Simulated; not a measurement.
# Transient enhanced diffusion after implantation: plus-n interstitials, dissolving clusters and loss to the surface, step by step

A worked calculation. Computed by a small Python program that keeps every step. Command: `OMP_NUM_THREADS=1 python calculate.py 3017707 3017708 out.jsonl ted walk`. One thread of a shared host (Intel(R) Xeon(R) Processor @ 2.30GHz), about 0.01 s of CPU time with the checks. Intermediate numbers are printed to about 6 digits and carried at full precision; extremes and crossings named in words are read from the listed rows.

The implant leaves n Q interstitials in clusters at depth R_p. While clusters last they hold the free interstitials at a supersaturation S = C_I/C_I*; interstitials drain to the surface, and the part f_I of the dopant diffusion that uses interstitials speeds up in proportion to S.

Inputs (values chosen for the exercise, modelled on boron in silicon):
```
quantity                                        value      unit
dopant prefactor D0                             0.909    cm^2/s
dopant activation energy E                        3.5        eV
interstitial share f_I of the diffusion          0.95         -
prefactor of D_I C_I*                         1.6e+26  1/(cm s)
activation energy of D_I C_I*                    4.99        eV
prefactor S0 of the supersaturation           0.00011         -
energy E_S of the supersaturation                1.62        eV
implant dose Q                                1.2e+14    1/cm^2
interstitials kept per ion n                      1.5         -
depth of the damage R_p                            31        nm
surface recombination length L_s                    2        nm
starting width of the dopant profile sigma_0      4.4        nm
anneal (peak) temperature T                       750         C
hold time t                                       330         s
```

Anneal: isothermal.

Constants: k_B = 8.617333262e-05 eV/K.

## Rates at the anneal temperature

D* = D0 exp(-E/(k_B T)); D_I C_I* = P0 exp(-E_I/(k_B T)); S = 1 + S0 exp(E_S/(k_B T)); flux to the surface J = D_I C_I* (S - 1)/(R_p + L_s); D/D* = f_I S + (1 - f_I)/S, taking vacancies as depleted to 1/S. 1 nm = 1e-7 cm. Temperatures in kelvin are T(C) + 273.15.

equilibrium diffusivity D* = 5.22936e-18 cm^2/s

D_I C_I* = 42.1349 1/(cm s)

supersaturation S = 10498.9

flux J = 1.34039e+11 1/(cm^2 s)

enhancement D/D* = 9973.97

## Duration and total effect at this temperature

The clusters last tau = n Q/J. If they dissolve fully at this T, the extra budget is (D/D* - 1) D* tau.

duration tau = 1342.89 s

extra budget if complete = 7.00350e-11 cm^2

For f_I S well above 1 this is f_I n Q (R_p + L_s) D*/(D_I C_I*) = 7.00e-11 cm^2, which does not depend on S.

## The anneal

Isothermal: T is constant for the time t. Integrate dN/dt = -J while N > 0 from N = n Q, and d(Dt)/dt = D* (D/D*) while N > 0, D* afterwards; sigma^2 = sigma_0^2 + 2 (Dt).

budget (Dt) with the transient = 1.72120e-11 cm^2

budget without it = 1.72569e-15 cm^2

share of interstitials left = 0.754262

final width sigma = 58.8367 nm

width without the transient = 4.43905 nm

75 % of the interstitials remain and will act in later steps. The budget is 9970 times the equilibrium one. Caution: a constant S is a simplification: real clusters ripen, so S falls during the anneal; extrinsic diffusion, dopant clustering and the effect of the surface on the dopant profile are ignored.

## Complete anneals at different temperatures

Each row is isothermal and lasts just tau = n Q/J; total budget D* (D/D*) tau, equilibrium part D* tau; sigma^2 = sigma_0^2 + 2 (Dt).

Removing all clusters:
```
T (C)        S      tau (s)  total budget (cm^2)  equilibrium part (cm^2)  sigma (nm)
700    26984.4  9.57040e+03          1.66888e-10              6.51013e-15     182.749
750    10498.9  1.34289e+03          7.00420e-11              7.02248e-15     118.439
800     4460.8  2.26271e+02          3.18757e-11              7.52186e-15      79.966
850     2045.7  4.46762e+01          1.55621e-11              8.00763e-15      55.962
900     1002.9  1.01293e+01          8.07854e-12              8.47941e-15      40.436
950      521.4  2.59284e+00          4.42665e-12              8.93707e-15      30.078
1000     285.6  7.38679e-01          2.54483e-12              9.38061e-15      22.985
1050     163.9  2.31392e-01          1.52725e-12              9.81019e-15      18.022
1100      98.1  7.88776e-02          9.52909e-13              1.02260e-14      14.489
```

tau falls by a factor 120000 from the first row to the last, with an activation energy near E_I - E_S = 3.37 eV. The total budget goes from 1.67e-10 to 9.53e-13 cm^2: a hotter anneal gives less diffusion, as D*/(D_I C_I*) falls with an energy E_I - E = 1.49 eV. This is why damage is removed hot and fast.

Checks made by the program: budget against direct integration (relative difference below 1e-10).
